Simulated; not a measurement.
Mobility limited by charged threading dislocations: one step, computed by a small program.

Parallel lines trap electrons, one site every c, and the current flows across them. Donors are taken as fully ionised and statistics as non-degenerate; SI units, mass times m_0.

Problem. Line charge and screening. The filling is f = f_0; Read radius R = sqrt(f/(pi c N)). Free electrons n = N - f N_dis/c; screening length lambda = sqrt(eps eps_0 k_B T/(e^2 n)).

Inputs (values chosen for the exercise, modelled on GaN):
```
quantity                                  value      unit
effective mass m                            0.2       m_0
permittivity eps                            9.7         -
site spacing c along the line             5.185  angstrom
largest filling f_0                        0.69         -
acceptor level E_t below the band edge     0.54        eV
dislocation density N_dis               8.5e+07    1/cm^2
donor density N                         6.7e+17    1/cm^3
temperature T                               150         K
```

Band: parabolic. Filling of the line: given.

Constants: eps_0 = 8.8541878128e-12 F/m; k_B = 1.380649e-23 J/K; e = 1.602176634e-19 C.

Give: filling f; Read radius R; free electrons n; screening length lambda; share of electrons trapped.

Solution.

filling f = 0.69

Read radius R = 25.14 nm

free electrons n = 6.689e+17 1/cm^3

screening length lambda = 3.219 nm

share of electrons trapped = 0.1688 %

The depleted cylinders cover 0.17 % of the area; the mean distance between lines is 1080 nm. Caution: the potential of a line filled this far exceeds the acceptor depth E_t = 0.54 eV, so its own charge would keep f lower. Caution: n exceeds half of N_c, so classical statistics and Debye screening are rough. Caution: the Read radius sqrt(f/(pi c N)) exceeds three screening lengths: the line potential is not weak, and the Born approximation overstates the scattering, possibly several times.
